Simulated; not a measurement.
Inside a calculation. Model: p-channel MOS with a buried SiGe layer: buried and surface channels.

A small program, about 0.03 s, one thread, Intel Xeon 2.30GHz (shared host): `OMP_NUM_THREADS=1 python calculate.py 2042029 2042030 out.jsonl` Printed values are rounded.

Gate, insulator, undoped silicon cap (tc), undoped SiGe layer (tw), n-type body with full ionisation. One permittivity for all semiconductor layers. u is the upward band bending at the top of the SiGe layer, where the buried holes p2 sit as a sheet; the surface holes p1 sit at the insulator. Each sheet is one two-dimensional band: p = D Vt ln(1 + exp(eta)), D = m m0 q/(pi hbar^2). E0 = Eg - Vt ln(Nc/Nd) is the height of the Fermi level above the valence edge in the neutral body. Cox = eps0 eox/tox.

Parameters, values chosen for the exercise; band and dielectric values close to those of silicon: temperature T = 200 K; band gap Eg = 1.11 eV; relative permittivity eps_r = 11.5; conduction-band density of states at T Nc = 1.53e19 cm^-3; relative permittivity of the gate insulator (close to hafnium oxide) eox = 21.4; insulator thickness tox = 3.9 nm; donor density of the body below the channel Nd = 6.1e17 cm^-3; flat-band voltage Vfb = 0.56 V; germanium fraction of the buried layer x = 0.37; valence-band offset per unit of x kv = 0.78 eV; silicon cap thickness tc = 1.1 nm; thickness of the SiGe layer tw = 3.6 nm; density-of-states mass of holes at the surface m1 = 0.56 m0; density-of-states mass of holes in the SiGe m2 = 0.31 m0; hole mobility at the surface u1 = 90 cm^2/(V s); hole mobility in the SiGe u2 = 350 cm^2/(V s); quantisation energy, taken equal in both channels Eq = 0.05 eV; gate voltage Vg = -1.08 V.

Constants: q = 1.602176634e-19 C, kB = 1.380649e-23 J/K, hbar = 1.054571817e-34 J s, m0 = 9.1093837015e-31 kg, Vt = kB T/q, eps0 = 8.8541878128e-14 F/cm where lengths are in cm. Results are converted to the units shown.

Range of the model: Fixed quantisation energies and sheet charges are rough: real levels rise with the field, and thin caps let the two channels merge.

## Starting value

u = 0.87 V.

u at the start = 0.87 V

## Iteration 1: new u

Depletion below the SiGe: u - Vt = q Nd W^2/(2 eps0 eps_r) + q Nd W tw/(eps0 eps_r); N_dep = Nd W; eta2 = (u + kv x - Eq - E0)/Vt; us = u + q (N_dep + p2) tc/(eps0 eps_r); eta1 = (us - Eq - E0)/Vt; Vg = Vfb - us - q (N_dep + p1 + p2)/Cox. Newton step u(new) = u - (Vg(u) - Vg)/s, s = dVg/du by central differences over 1e-6 V.

W = 38.7069 nm
N_dep = 2.36112e12 cm^-2
p2 = 7.10449e12 cm^-2
us = 1.03383 V
p1 = 6.63797e10 cm^-2
Vg(u) = -0.788172 V
s = -7.71732
u after iteration 1 = 0.907815 V

## Iteration 2: new u

As before.

W = 39.6281 nm
N_dep = 2.41731e12 cm^-2
p2 = 1.19176e13 cm^-2
us = 1.15593 V
p1 = 1.22370e13 cm^-2
Vg(u) = -1.47220 V
s = -31.4656
u after iteration 2 = 0.895350 V

## Iteration 3: new u

As before.

W = 39.3266 nm
N_dep = 2.39892e12 cm^-2
p2 = 1.03149e13 cm^-2
us = 1.11541 V
p1 = 4.27362e12 cm^-2
Vg(u) = -1.11560 V
s = -23.8822
u after iteration 3 = 0.893860 V

## Course of the iteration

Stop when the step is below 1e-10 V, or after 40 iterations.

Course of the iteration:

| iteration | u before the step (V) | step (V) |
|---|---|---|
| 1 | 0.87 | 0.0378 |
| 2 | 0.907815 | -0.0125 |
| 3 | 0.895350 | -1.49e-3 |
| 4 | 0.893860 | -5.52e-5 |
| 5 | 0.893804 | -7.93e-8 |
| 6 | 0.893804 | -1.64e-13 |

Converged in 6 iterations.

## Hole sheets and mean mobility

converged u = 0.893804 V

Depletion below the SiGe: u - Vt = q Nd W^2/(2 eps0 eps_r) + q Nd W tw/(eps0 eps_r); N_dep = Nd W; eta2 = (u + kv x - Eq - E0)/Vt; us = u + q (N_dep + p2) tc/(eps0 eps_r); eta1 = (us - Eq - E0)/Vt; Vg = Vfb - us - q (N_dep + p1 + p2)/Cox. Share p2/(p1 + p2); mean mobility (u1 p1 + u2 p2)/(p1 + p2); field in the cap q (N_dep + p2)/(eps0 eps_r).

p2 = 1.01167e13 cm^-2
p1 = 3.54657e12 cm^-2
share in the SiGe = 74.0431 %
mean mobility = 282.512 cm^2/(V s)
field in the cap = 1.96896 MV/cm
drop across the cap = 0.216586 V

The drop across the cap is 0.750 of the offset kv x = 0.289 eV, so the surface is the shallower well for holes.
